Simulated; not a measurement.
# Current of a Schottky diode by thermionic-emission-diffusion theory, and its read-back from I-V-T and C-V data, step by step

A worked calculation. Computed by a small Python program that keeps every step. Command: `OMP_NUM_THREADS=1 python calculate.py 3026785 3026786 out.jsonl schottky walk`. One thread of a shared host (Intel(R) Xeon(R) Processor @ 2.30GHz), about 0.01 s of CPU time with the checks. Intermediate numbers are printed to about 6 digits and carried at full precision; extremes and crossings named in words are read from the listed rows.

Full ionisation, no tunnelling, no recombination current. V is the voltage across the junction itself, forward positive.

Inputs (values chosen for the exercise, modelled on n-type GaAs): Richardson constant A* = 7.97 A/(cm^2 K^2); effective density of states at 300 K, N_c = 4.5e+17 1/cm^3; permittivity eps = 12.9; mobility mu = 5000 cm^2/(V s); barrier without image force phi_0 (mean) = 0.91 eV; doping N = 1.1e+16 1/cm^3; series resistance R_s = 0.43 milliohm cm^2; junction voltage V = 0.25 V; temperature T = 423 K; standard deviation sigma = 43 meV; relative change of sigma^2 with bias, rho = 0.29 1/V.

Barrier: Gaussian spread of heights.

Constants: k_B = 8.617333262e-05 eV/K; e = 1.602176634e-19 C; eps_0 = 8.8541878128e-12 F/m.

## Barrier at the given bias

N_c(T) = N_c (T/300 K)^(3/2); V_bi = phi_0 - (k_B T/e) ln(N_c(T)/N); surface field F = sqrt(2 e N (V_bi - V - k_B T/e)/(eps eps_0)); image lowering d_phi = sqrt(e F/(4 pi eps eps_0)); effective barrier phi = phi_0 - d_phi - sigma^2 (1 - rho V)/(2 k_B T).

built-in voltage V_bi = 0.755930 V

surface field F = 38.0632 kV/cm

image lowering = 20.6126 meV

effective barrier phi = 0.865864 eV

## Current

Collection velocity v_R = A* T^2/(e N_c(T)); diffusion velocity v_D = mu F; J = e N_c(T) v_R/(1 + v_R/v_D) exp(-phi/k_B T) [exp(e V/k_B T) - 1]. Terminal voltage V + J R_s.

v_R = 1.18137e+07 cm/s

v_D = 1.90316e+08 cm/s

current density J = 0.0616456 A/cm^2

terminal voltage = 0.250027 V

v_D/v_R = 16.1: emission over the barrier limits the current.

## Read-back from the I-V curve

Ideality n = (e/k_B T)/(d ln J/dV) by a central difference of +/- 1 mV; J_0 = J exp(-e V/(n k_B T)); apparent barrier phi_IV = k_B T ln(A* T^2/J_0); a C-V plot gives phi_CV = phi_0, the mean without lowering.

ideality factor n = 1.01994

extrapolated J_0 = 7.40521e-05 A/cm^2

apparent barrier phi_IV = 0.863210 eV

phi_CV - phi_IV = 46.7901 meV

n exceeds 1 because forward bias lowers the field, which weakens the image lowering, and narrows the spread of barriers.

## Temperature series and Richardson plot

A least-squares line of ln(J_0/T^2) against 1/(k_B T) gives a barrier (minus the slope) and a Richardson constant (exp of the intercept).

At the same junction voltage:
```
T (K)  1/k_B T (1/eV)        n  J_0 (A/cm^2)  phi_IV (eV)  ln(J_0/T^2)
200           58.0226  1.02601   3.30733e-16     0.832737     -46.2419
250           46.4181  1.02332   4.85729e-12     0.843834     -37.0935
300           38.6817  1.02180   3.57070e-09     0.851403     -30.8581
350           33.1558  1.02088   4.46000e-07     0.857000     -26.3388
400           29.0113  1.02023   1.78673e-05     0.861428     -22.9155
450           25.7878  1.01958   3.30016e-04     0.865158     -20.2349
```

barrier from the Richardson plot = 0.806960 eV

Richardson constant from the plot = 1.59136 A/(cm^2 K^2)

From 200 to 450 K n goes from 1.026 to 1.020 and phi_IV from 0.833 to 0.865 eV. The plot returns 0.807 eV against phi_0 = 0.91 and a constant 0.200 times the true A*: a spread of barriers lets cold carriers pick the low patches, which bends the plot and lowers both numbers.

## Forward curve with series resistance

Terminal voltage V + J R_s; apparent ideality from neighbouring rows, (e/k_B T) dV_terminal/d ln J.

Forward curve; the last column belongs to the interval up to the next row:
```
V (V)   J (A/cm^2)  terminal voltage (V)  apparent n
0.171  7.30605e-03               0.17100      1.0158
0.237  4.34496e-02               0.23702      1.0223
0.303  2.56011e-01               0.30311      1.0321
0.370  1.54192e+00               0.37066      1.0767
0.436  8.99097e+00               0.43987      1.3258
0.503  5.33919e+01               0.52596      2.7410
0.569  3.04270e+02               0.69984     10.5522
0.635  1.67826e+03               1.35665           -
```

The resistance takes over where J R_s exceeds k_B T/e, at J = 84.8 A/cm^2; the apparent ideality climbs from 1.02 to 10.6, so barrier and n must be read below that current.

Checks made by the program: v_D = mu F against the drift-diffusion integral over the parabolic barrier, a ratio 2 y Dawson(y) with y^2 = (V_bi - V)/(k_B T/e) - 1 (relative difference 4e-02).
